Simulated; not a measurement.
Scattering rates of a carrier in a spherical band by Fermi's golden rule. Changing the effective mass m. Computed by a small Python program. Command: `OMP_NUM_THREADS=1 python calculate.py 3006269 3006270 out.jsonl scatter sweep`. One thread of a shared host (Intel(R) Xeon(R) Processor @ 2.30GHz), about 0.01 s of CPU time with the checks.

For isotropic or elastic processes the rate listed is the momentum relaxation rate; for polar optical scattering the out-scattering rate W and the momentum rate W (1 - (k'/k) <cos>) differ. Transfer to upper valleys is left out, so total rates above their minima (about 0.3 eV in GaAs) are too low.

Inputs (values chosen for the exercise, modelled on 4H-SiC):
```
quantity,value,unit
non-parabolicity alpha,0.3,1/eV
static permittivity eps_s,9.7,-
high-frequency permittivity eps_inf,6.5,-
density rho,3210,kg/m^3
sound velocity v_l,13700,m/s
acoustic deformation potential D_A,12,eV
optical phonon energy hbar w,122,meV
piezoelectric coupling K,0.016,-
ionised impurity density N_I,9.2e+15,1/cm^3
temperature T,150,K
carrier energy E,22,meV
neutral impurity density N_n,1.4e+17,1/cm^3
```

Crystal: polar. Band: Kane. Impurity formula: Brooks-Herring. Further scattering: neutral impurities.

Constants: k_B = 8.617333262e-05 eV/K; eps_0 = 8.8541878128e-12 F/m; k_B = 1.380649e-23 J/K; e = 1.602176634e-19 C; hbar = 1.054571817e-34 J s; m_0 = 9.1093837015e-31 kg; hbar = 6.582119569e-16 eV s.

Method:
- Phonon occupation N_q = 1/(exp(hbar w/(k_B T)) - 1).
- Debye screening by free carriers of density N_I: L_s = sqrt(eps_s eps_0 k_B T/(e^2 N_I)).
- Kane band: hbar^2 k^2/(2 m) = E (1 + alpha E), speed v = hbar k/(m (1 + 2 alpha E)), states per spin, volume and energy g(E) = m k (1 + 2 alpha E)/(2 pi^2 hbar^2); overlap factors are set to 1. Masses are multiplied by m_0 and all formulas are in SI units.
- Acoustic deformation potential (elastic, equipartition, absorption and emission together): 1/tau = 2 pi k_B T D_A^2 g(E)/(hbar rho v_l^2).
- Singly charged impurities, momentum relaxation: 1/tau = N_I e^4 m (1 + 2 alpha E) Phi/(8 pi (eps_s eps_0)^2 hbar^3 k^3), with alpha = 0 for a parabolic band.
- Brooks-Herring: Phi = ln(1 + b) - b/(1 + b), b = 4 k^2 L_s^2.
- Polar optical, unscreened: W = e^2 w (1/eps_inf - 1/eps_s) m (1 + 2 alpha E') ln|(k + k')/(k - k')| / (4 pi eps_0 hbar^2 k), times N_q for absorption (E' = E + hbar w) and N_q + 1 for emission (E' = E - hbar w > 0), with alpha = 0 for a parabolic band; mean cosine of the angle <cos> = (k^2 + k'^2)/(2 k k') - 1/ln|(k + k')/(k - k')|.
- Momentum rate of a polar process: W (1 - (k'/k) <cos>).
- Piezoelectric (elastic, unscreened, momentum relaxation): 1/tau = e^2 K^2 k_B T m (1 + 2 alpha E)/(2 pi eps_s eps_0 hbar^3 k), with alpha = 0 for a parabolic band.
- Neutral impurities (Erginsoy): 1/tau = 20 N_n a_B hbar/m, a_B = 4 pi eps_s eps_0 hbar^2/(m e^2).
- Rates add: 1/tau_m is the sum, and the mean free path is v tau_m.

One run for each value:
```
effective mass m (m_0),acoustic rate (1/s),ionised-impurity rate (1/s),momentum relaxation time tau_m (fs),mean free path (nm)
0.12,1.009e+11,7.304e+11,80.7,20.28
0.16,1.553e+11,6.740e+11,136.2,29.66
0.22,2.504e+11,6.140e+11,231.7,43.02
0.30,3.987e+11,5.585e+11,354.2,56.33
0.41,6.370e+11,5.060e+11,464.5,63.19
0.57,1.044e+12,4.544e+11,491.5,56.71
0.78,1.672e+12,4.091e+11,419.8,41.41
1.10,2.800e+12,3.635e+11,300.0,24.92
```

Describe and explain the trends.

Over the rows, acoustic rate (1/s) rises from 1.01e11 to 2.80e12 (exponent d ln y / d ln x about 1.5 throughout); ionised-impurity rate (1/s) falls from 7.30e11 to 3.63e11 (exponent d ln y / d ln x -0.28 between the first rows and -0.34 between the last); momentum relaxation time tau_m (fs) goes from 80.7 through a maximum among these rows, 492 at 0.570, to 300. The exponent of acoustic rate stays at 1.5: g(E) scales as m^(3/2).

Caution (all rows): Erginsoy's formula holds for k a_B below about 0.5 and for dopants that stay neutral, which means low temperature; elsewhere it is only a rough constant rate. Caution (rows 0.160, 0.220, 0.300, 0.410, 0.570, 0.780, 1.10): k times the effective Bohr radius is below 1, so the Born approximation behind the Brooks-Herring rate is rough. Caution (rows 0.570, 0.780, 1.10): the largest acoustic phonon energy 2 hbar v_l k is not small against k_B T, so equipartition is a rough assumption.

Extremes, crossings and ranges named in words are read from the listed rows.
